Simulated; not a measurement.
Worked calculation: sublimation growth of silicon carbide: vapour species, transport through an inert gas, growth rate and heat balance. Computed by a small Python program that keeps every step. Command: `OMP_NUM_THREADS=1 python calculate.py 3120054 3120055 out.jsonl pvt walk`. One thread of a shared host (Intel(R) Xeon(R) Processor @ 2.30GHz), about 0.01 s of CPU time with the checks. Intermediate numbers are printed to about 6 digits and carried at full precision; extremes and crossings named in words are read from the listed rows.

One-dimensional transport from source to seed; both surfaces are in equilibrium with SiC and carbon. Silicon is in excess in the vapour, so the carbon flux sets the growth. Molar volume of SiC 12.47 cm^3/mol; masses 28.09, 68.18 and 52.11 g/mol for Si, Si2C and SiC2.

Inputs (values chosen for the exercise, of the order of those over SiC in contact with graphite):

| quantity | value | unit |
|---|---|---|
| A(Si) | 12.82 | - |
| B(Si) | 27490 | K |
| A(Si2C) | 14.88 | - |
| B(Si2C) | 34170 | K |
| A(SiC2) | 15.1 | - |
| B(SiC2) | 34150 | K |
| seed temperature T | 2370 | K |
| source less seed temperature | 28 | K |
| gap L | 2.9 | cm |
| inert gas pressure p | 10000 | Pa |
| diffusivity at 273 K and 1e5 Pa | 0.094 | cm^2/s |
| temperature exponent of D | 1.65 | - |
| sticking coefficient alpha | 0.94 | - |
| thermal conductivity of the crystal | 0.21 | W/(cm K) |
| heat released per mole of SiC | 591 | kJ/mol |
| boule length | 0.77 | cm |

Constants: k_B = 1.380649e-23 J/K; u = 1.6605390666e-27 kg; N_A = 6.02214076e+23 1/mol.

## Vapour at seed and source

log10(p_i/Pa) = A_i - B_i/T. Si/C = (p_Si + 2 p_Si2C + p_SiC2)/(p_Si2C + 2 p_SiC2); the carbon carried is p_Si2C + 2 p_SiC2.

pressures at the seed (Pa): Si 16.6281, Si2C 2.8992, SiC2 4.9059

pressures at the source (Pa): Si 22.7133, Si2C 4.2719, SiC2 7.2271

Si/C in the vapour at the seed = 2.15030

total at the source = 34.2124 Pa

ratio of carbon carried, source over seed = 1.47323

Si is the main species at the seed.

## Transport and growth rate

D = D0 (T_m/273)^n (1e5/p) at the mean temperature T_m. Flux of species i: J_i = (p_source - p_seed)/(R_d + R_i), R_d = k_B T_m L/D, R_i = 2 sqrt(2 pi m_i k_B T_m)/alpha for the two surfaces. Growth rate = (J_Si2C + 2 J_SiC2) V_m/N_A. Excess silicon = (J_Si + 2 J_Si2C + J_SiC2)/(J_Si2C + 2 J_SiC2) - 1.

D = 33.5749 cm^2/s

R_d/R_i for SiC2 = 998.851

fluxes (1/(cm^2 s)): Si 2.13885e+15, Si2C 4.82302e+14, SiC2 8.15668e+14

growth rate = 0.00157561 mm/h

excess silicon per SiC grown = 0.854205

time for the boule at this rate = 4887.00 h

Diffusion through the gas limits the rate. These fluxes carry 0.85 silicon atoms per SiC beyond what growth needs; they must escape or react with the walls, and the source is left rich in carbon.

## Self-heating of the growth face

The heat of growth q = rate x heat/V_m must flow back through the boule and raises its face by q h/k. With the back of the boule held at T, the face sits at T + x where x = q(T + x, dT - x) h/k; other heat flows are left out.

heat of growth at the first rate = 0.00207428 W/cm^2

rise of the face x = 0.00760399 K

rate with self-heating = 0.00157526 mm/h

loss of rate = 0.0223952 %

## Pressure as the throttle

The formulas are those given above.

Against the inert gas pressure:

| p (Pa) | D (cm^2/s) | R_d/R_i for SiC2 | rate (mm/h) |
|---|---|---|---|
| 10 | 3.35749e+04 | 9.98851e-01 | 7.76091e-01 |
| 30 | 1.11916e+04 | 2.99655e+00 | 3.91071e-01 |
| 100 | 3.35749e+03 | 9.98851e+00 | 1.42948e-01 |
| 300 | 1.11916e+03 | 2.99655e+01 | 5.08231e-02 |
| 1000 | 3.35749e+02 | 9.98851e+01 | 1.56110e-02 |
| 3000 | 1.11916e+02 | 2.99655e+02 | 5.23941e-03 |
| 10000 | 3.35749e+01 | 9.98851e+02 | 1.57561e-03 |
| 30000 | 1.11916e+01 | 2.99655e+03 | 5.25565e-04 |
| 80000 | 4.19686e+00 | 7.99081e+03 | 1.97129e-04 |

The exponent d ln(rate)/d ln p is -0.62 between the first rows and -1.00 between the last; R_d equals R_i at p = 10 Pa. At 8e4 Pa the rate is 0.013 of that at 1000 Pa, which is why a high pressure can hold growth back during heat-up. Rows with p below a few times 34 Pa, the vapour pressure of the source, are outside the dilute model.

Checks made by the program: small-dT limit of the rate against the derivative of the pressures (relative difference 7e-06).
